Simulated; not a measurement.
# From one set of inputs to another, one input at a time

Model: competing polymorphs of an oxide film: bulk, surface, grain-boundary, dopant and field terms. Computed by a small Python program. Command: `OMP_NUM_THREADS=1 python calculate.py 3009939 3009940 out.jsonl polymorph ladder`. One thread of a shared host (Intel(R) Xeon(R) Processor @ 2.30GHz), about 0.01 s of CPU time with the checks.

Phases: monoclinic m (reference), polar orthorhombic o, tetragonal t. Free energies per formula unit (f.u.); 1 J/m^2 x angstrom^3/nm = 6.241509 meV.

The inputs printed are set A. Inputs not listed in the table keep their values of set A, so the rows need not describe a real material.

Inputs (values chosen for the exercise, of the order of those of hafnia and zirconia):
```
quantity                                 value          unit
energy of the polar phase o over m        68.7      meV/f.u.
energy of the tetragonal phase t over m    103      meV/f.u.
entropy of o over m                      0.012  meV/(f.u. K)
entropy of t over m                      0.068  meV/(f.u. K)
surface energy of m                       3.11         J/m^2
surface energy of o                       2.72         J/m^2
surface energy of t                       2.56         J/m^2
volume per formula unit Omega             34.6    angstrom^3
film thickness h                            11            nm
grain radius R                               8            nm
temperature T                              900             K
dopant content x                             2             %
shift of o per % of dopant                -2.4      meV/f.u.
shift of t per % of dopant                 -19      meV/f.u.
width sigma of ln R                       0.36             -
interlayer thickness (SiO2)               0.41            nm
```

Geometry: free particles.

permittivities of m, o, t: 17  25  40

Method:
- Bulk term b = H - T S + (shift) x, zero for m. The undoped bulk turns from m to t at T = H_t/S_t.
- Area per volume: A = 3/R for a sphere; G = b + gamma Omega A.
- With G = b + gamma Omega A (b the bulk free energy per formula unit, A the area per volume), two phases i, j cross at A_ij = (b_j - b_i)/(Omega (gamma_i - gamma_j)); o has a window only if A_mo < A_ot.
- Grain radii are log-normal by volume with median R and width sigma; the share with A above A* is that with radius below R*, R* = 3/A* (all if A* <= 0), share = (1/2) erfc[-ln(R*/R)/(sqrt 2 sigma)]. Effective permittivity of a layer of thickness h built of such grains, taken in parallel: sum of share x eps; EOT = interlayer + 3.9 h/eps.

Each row keeps all changes above it:
```
input moved                                          from     to  A_mo (1/nm)  G(t) - G(o) (meV/f.u.)  effective permittivity
set A                                                   -      -       0.6305                   -62.3                      40
film thickness h (nm)                                  11     26       0.6305                   -62.3                      40
dopant content x (%)                                    2    5.6       0.5279                  -122.0                      40
energy of the tetragonal phase t over m (meV/f.u.)    103    108       0.5279                  -117.0                      40
entropy of t over m (meV/(f.u. K))                  0.068  0.053       0.5279                  -103.5                      40
surface energy of m (J/m^2)                          3.11   3.59       0.2366                  -103.5                      40
grain radius R (nm)                                     8     18       0.2366                   -96.3                      40
energy of the polar phase o over m (meV/f.u.)        68.7     77       0.2808                  -104.6                      40
```

Where does the difference come from?

A_mo goes from 0.630 to 0.281, a factor 0.445 in all. The largest single move comes from surface energy of m (a factor 0.448), and energy of the polar phase o over m works against it (a factor 1.19). G(t) - G(o) goes from -62.3 to -105, -42.4 in all. The largest single move comes from dopant content x (-59.8), and entropy of t over m works against it (+13.5). The single moves hold for this order of the switches; the total does not depend on the order.

Caution (all rows): this is an equilibrium ranking; real films often keep the phase that nucleates first on cooling from t.

Extremes, crossings and ranges named in words are read from the listed rows.
